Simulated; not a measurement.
Sublimation growth of silicon carbide: vapour species, transport through an inert gas, growth rate and heat balance: one step, computed by a small program.

One-dimensional transport from source to seed; both surfaces are in equilibrium with SiC and carbon. Silicon is in excess in the vapour, so the carbon flux sets the growth. Molar volume of SiC 12.47 cm^3/mol; masses 28.09, 68.18 and 52.11 g/mol for Si, Si2C and SiC2.

Problem. Vapour at seed and source. log10(p_i/Pa) = A_i - B_i/T. Si/C = (p_Si + 2 p_Si2C + p_SiC2)/(p_Si2C + 2 p_SiC2); the carbon carried is p_Si2C + 2 p_SiC2.

Inputs (values chosen for the exercise, of the order of those over SiC in contact with graphite):

| quantity | value | unit |
|---|---|---|
| A(Si) | 12.81 | - |
| B(Si) | 27530 | K |
| A(Si2C) | 14.94 | - |
| B(Si2C) | 34170 | K |
| A(SiC2) | 15.14 | - |
| B(SiC2) | 34070 | K |
| seed temperature T | 2330 | K |
| source less seed temperature | 38 | K |

Give: pressures at the seed; pressures at the source; Si/C in the vapour at the seed; total at the source; ratio of carbon carried, source over seed.

Solution.

pressures at the seed (Pa): Si 9.875, Si2C 1.883, SiC2 3.294

pressures at the source (Pa): Si 15.28, Si2C 3.24, SiC2 5.65

Si/C in the vapour at the seed = 1.999

total at the source = 24.17 Pa

ratio of carbon carried, source over seed = 1.717

Si is the main species at the seed.
